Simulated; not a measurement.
Dopants and charged point defects at anneal temperature: Fermi-level effect, clustering and pairing. Inputs raised by 10 %, one at a time. Computed by a small Python program. Command: `OMP_NUM_THREADS=1 python calculate.py 3024775 3024776 out.jsonl pairing sens`. One thread of a shared host (Intel(R) Xeon(R) Processor @ 2.30GHz), about 0.04 s of CPU time with the checks.

Boltzmann statistics and full ionisation of active dopants. Energies are counted from the valence band; the defect (a vacancy or self-interstitial) has five charge states, with all degeneracy factors one.

Inputs (values chosen for the exercise, with bands modelled on GaAs): gap at 0 K E_g0 = 1.51 eV; Varshni alpha = 0.00055 eV/K; Varshni beta = 200 K; electron mass m_e = 0.0672 m_0; valleys M_c = 1; hole mass m_h = 0.539 m_0; anneal temperature T = 960 K; total dopant density N = 3.2e+19 cm^-3; formation enthalpy of the neutral defect H_f = 3.36 eV; formation entropy S_f = 2.5 k_B; site density N_s = 3.4e+22 cm^-3; intrinsic dopant diffusivity D_i = 8.5e-14 cm^2/s; anneal time t = 7000 s; dopant atoms per cluster k = 3; cluster binding energy E_b = 1.59 eV.

Dopant: donor. Second part: clustering of the dopant.

defect levels as fractions of E_g(T): (2+/+), (+/0), (0/-), (-/2-): [0.1, 0.23, 0.63, 0.71]

Constants: m_0 = 9.1093837015e-31 kg; k_B = 1.380649e-23 J/K; h = 6.62607015e-34 J s; k_B = 8.617333262e-05 eV/K.

Method:
- E_g = E_g0 - alpha T^2/(T + beta).
- N_c = 2 M_c (2 pi m_e k_B T/h^2)^(3/2) and N_v = 2 (2 pi m_h k_B T/h^2)^(3/2), masses in units of m_0.
- n_i = sqrt(N_c N_v) exp(-E_g/2 k_B T); E_i = E_g/2 + (k_B T/2) ln(N_v/N_c).
- n = A/2 + sqrt(A^2/4 + n_i^2) for an active density A.
- k ionised dopants and k carriers form one neutral cluster: C = N_s (A/N_s)^k (n/N_b)^k exp(E_b/k_B T), N_b the effective density of states of the majority band, and N = A + k C (60 bisections in ln A between ln N - 90 and ln N).
- chi = n/n_i (for acceptors n_i/p); E_F = E_i + k_B T ln chi; field enhancement h = 1 + A/sqrt(A^2 + 4 n_i^2).
- C_0 = N_s exp(S_f/k_B) exp(-H_f/k_B T). Ratios to the neutral state at E_F = E_i: r_+ = exp((E(+/0) - E_i)/k_B T), r_2+ = r_+ exp((E(2+/+) - E_i)/k_B T), r_- = exp((E_i - E(0/-))/k_B T), r_2- = r_- exp((E_i - E(-/2-))/k_B T); at other E_F state q scales as chi^(-q). The enhancement is sum r_q chi^(-q)/sum r_q. The charge on the defects is left out of neutrality.
- If every charge state of the defect carries the dopant equally well, D = D_i x enhancement x h x (active share A/N, a rough stand-in that overstates the dA/dN which immobile clusters call for), D_i being an input held fixed when T or H_f is moved; diffusion length 2 sqrt(D t).

Runs:
```
input moved                                           from        to  active density A (cm^-3)  enhancement over intrinsic   D/D_i  diffusion length (nm)
base run                                                 -         -                3.0380e+18                        3624   688.1                  12797
total dopant density N (cm^-3)                     3.2e+19  3.52e+19                3.0907e+18                        3750   658.5                  12518
cluster binding energy E_b (eV)                       1.59     1.749                2.2156e+18                        1941   268.8                   7999
formation enthalpy of the neutral defect H_f (eV)     3.36     3.696                3.0380e+18                        3624   688.1                  12797
gap at 0 K E_g0 (eV)                                  1.51     1.661                3.0381e+18                       14049  2667.5                  25197
intrinsic dopant diffusivity D_i (cm^2/s)          8.5e-14  9.35e-14                3.0380e+18                        3624   688.1                  13422
anneal time t (s)                                     7000      7700                3.0380e+18                        3624   688.1                  13422
```

Exponents ln(y'/y) / ln(x'/x):
```
input                                         active density A  enhancement over intrinsic   D/D_i  diffusion length
total dopant density N                                   0.180                       0.357  -0.462            -0.231
cluster binding energy E_b                              -3.312                      -6.550  -9.862            -4.931
formation enthalpy of the neutral defect H_f             0.000                       0.000   0.000             0.000
gap at 0 K E_g0                                          0.000                      14.216  14.216             7.108
intrinsic dopant diffusivity D_i                         0.000                       0.000   0.000             0.500
anneal time t                                            0.000                       0.000   0.000             0.500
```

To which inputs is each result most sensitive?

Among the inputs moved here: active density A answers most in size to cluster binding energy E_b (exponent -3.312), next to total dopant density N (+0.180); its exponent is below 0.0005 for formation enthalpy of the neutral defect H_f, gap at 0 K E_g0, intrinsic dopant diffusivity D_i, anneal time t. Enhancement over intrinsic answers most in size to gap at 0 K E_g0 (exponent +14.216), next to cluster binding energy E_b (-6.550); its exponent is below 0.0005 for formation enthalpy of the neutral defect H_f, intrinsic dopant diffusivity D_i, anneal time t. D/D_i answers most in size to gap at 0 K E_g0 (exponent +14.216), next to cluster binding energy E_b (-9.862); its exponent is below 0.0005 for formation enthalpy of the neutral defect H_f, intrinsic dopant diffusivity D_i, anneal time t. Diffusion length answers most in size to gap at 0 K E_g0 (exponent +7.108), next to cluster binding energy E_b (-4.931); its exponent is below 0.0005 for formation enthalpy of the neutral defect H_f. Its exponent +0.500 in intrinsic dopant diffusivity D_i: diffusion, sqrt(D t). Its exponent +0.500 in anneal time t: diffusion, sqrt(D t).

Caution (rows base run, total dopant density N, formation enthalpy of the neutral defect H_f, gap at 0 K E_g0, intrinsic dopant diffusivity D_i, anneal time t): the carrier density exceeds the effective density of states, where Boltzmann statistics understate the shift of E_F and so the density of charged defects (gap narrowing, also left out, works the other way). Caution (rows base run, total dopant density N, formation enthalpy of the neutral defect H_f, gap at 0 K E_g0, intrinsic dopant diffusivity D_i, anneal time t): so large an enhancement assumes that highly charged defects carry the dopant as well as neutral ones; measured enhancements are far smaller.
